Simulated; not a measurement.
Worked calculation: transient enhanced diffusion after implantation: plus-n interstitials, dissolving clusters and loss to the surface. Computed by a small Python program that keeps every step. Command: `OMP_NUM_THREADS=1 python calculate.py 3030310 3030311 out.jsonl ted walk`. One thread of a shared host (Intel(R) Xeon(R) Processor @ 2.30GHz), about 0.01 s of CPU time with the checks. Intermediate numbers are printed to about 7 digits and carried at full precision; extremes and crossings named in words are read from the listed rows.

The implant leaves n Q interstitials in clusters at depth R_p. While clusters last they hold the free interstitials at a supersaturation S = C_I/C_I*; interstitials drain to the surface, and the part f_I of the dopant diffusion that uses interstitials speeds up in proportion to S.

Inputs (values chosen for the exercise, modelled on arsenic in silicon):

| quantity | value | unit |
|---|---|---|
| dopant prefactor D0 | 8.47 | cm^2/s |
| dopant activation energy E | 3.98 | eV |
| interstitial share f_I of the diffusion | 0.4 | - |
| prefactor of D_I C_I* | 1.8e+26 | 1/(cm s) |
| activation energy of D_I C_I* | 4.93 | eV |
| prefactor S0 of the supersaturation | 0.00016 | - |
| energy E_S of the supersaturation | 1.62 | eV |
| implant dose Q | 4.2e+14 | 1/cm^2 |
| interstitials kept per ion n | 2 | - |
| depth of the damage R_p | 83 | nm |
| surface recombination length L_s | 1.4 | nm |
| starting width of the dopant profile sigma_0 | 40 | nm |
| anneal (peak) temperature T | 750 | C |
| hold time t | 2.5 | s |

Anneal: isothermal.

Constants: k_B = 8.617333262e-05 eV/K.

## Rates at the anneal temperature

D* = D0 exp(-E/(k_B T)); D_I C_I* = P0 exp(-E_I/(k_B T)); S = 1 + S0 exp(E_S/(k_B T)); flux to the surface J = D_I C_I* (S - 1)/(R_p + L_s); D/D* = f_I S + (1 - f_I)/S, taking vacancies as depleted to 1/S. 1 nm = 1e-7 cm. Temperatures in kelvin are T(C) + 273.15.

equilibrium diffusivity D* = 2.105764e-19 cm^2/s

D_I C_I* = 93.61363 1/(cm s)

supersaturation S = 15270.69

flux J = 1.693663e+11 1/(cm^2 s)

enhancement D/D* = 6108.278

## Duration and total effect at this temperature

The clusters last tau = n Q/J. If they dissolve fully at this T, the extra budget is (D/D* - 1) D* tau.

duration tau = 4959.664 s

extra budget if complete = 6.378371e-12 cm^2

For f_I S well above 1 this is f_I n Q (R_p + L_s) D*/(D_I C_I*) = 6.38e-12 cm^2, which does not depend on S.

## The anneal

Isothermal: T is constant for the time t. Integrate dN/dt = -J while N > 0 from N = n Q, and d(Dt)/dt = D* (D/D*) while N > 0, D* afterwards; sigma^2 = sigma_0^2 + 2 (Dt).

budget (Dt) with the transient = 3.215649e-15 cm^2

budget without it = 5.264411e-19 cm^2

share of interstitials left = 0.9994959

final width sigma = 40.00804 nm

width without the transient = 40.00000 nm

100 % of the interstitials remain and will act in later steps. The budget is 6110 times the equilibrium one. Caution: at doses this high heavy ions amorphise the silicon, boron forms immobile clusters with interstitials, and loops may form; each changes the number of interstitials released. Caution: a constant S is a simplification: real clusters ripen, so S falls during the anneal; extrinsic diffusion, dopant clustering and the effect of the surface on the dopant profile are ignored.

## Complete anneals at different temperatures

Each row is isothermal and lasts just tau = n Q/J; total budget D* (D/D*) tau, equilibrium part D* tau; sigma^2 = sigma_0^2 + 2 (Dt).

Removing all clusters:

| T (C) | S | tau (s) | total budget (cm^2) | equilibrium part (cm^2) | sigma (nm) |
|---|---|---|---|---|---|
| 700 | 39249.60 | 3.413153e+04 | 1.109665e-11 | 7.068003e-16 | 61.80073 |
| 750 | 15270.69 | 4.959664e+03 | 6.379415e-12 | 1.044388e-15 | 53.62726 |
| 800 | 6487.96 | 8.625992e+02 | 3.861845e-12 | 1.488081e-15 | 48.70697 |
| 850 | 2975.09 | 1.753076e+02 | 2.444902e-12 | 2.054475e-15 | 45.70536 |
| 900 | 1458.26 | 4.081125e+01 | 1.609647e-12 | 2.759529e-15 | 43.83982 |
| 950 | 757.92 | 1.070316e+01 | 1.096928e-12 | 3.618207e-15 | 42.65426 |
| 1000 | 414.91 | 3.118174e+00 | 7.707788e-13 | 4.644194e-15 | 41.88264 |
| 1050 | 237.91 | 9.971688e-01 | 5.566876e-13 | 5.849697e-15 | 41.36832 |
| 1100 | 142.22 | 3.464935e-01 | 4.122011e-13 | 7.245321e-15 | 41.01756 |

tau falls by a factor 99000 from the first row to the last, with an activation energy near E_I - E_S = 3.31 eV. The total budget goes from 1.11e-11 to 4.12e-13 cm^2: a hotter anneal gives less diffusion, as D*/(D_I C_I*) falls with an energy E_I - E = 0.95 eV. This is why damage is removed hot and fast.

Checks made by the program: budget against direct integration (relative difference below 1e-10).
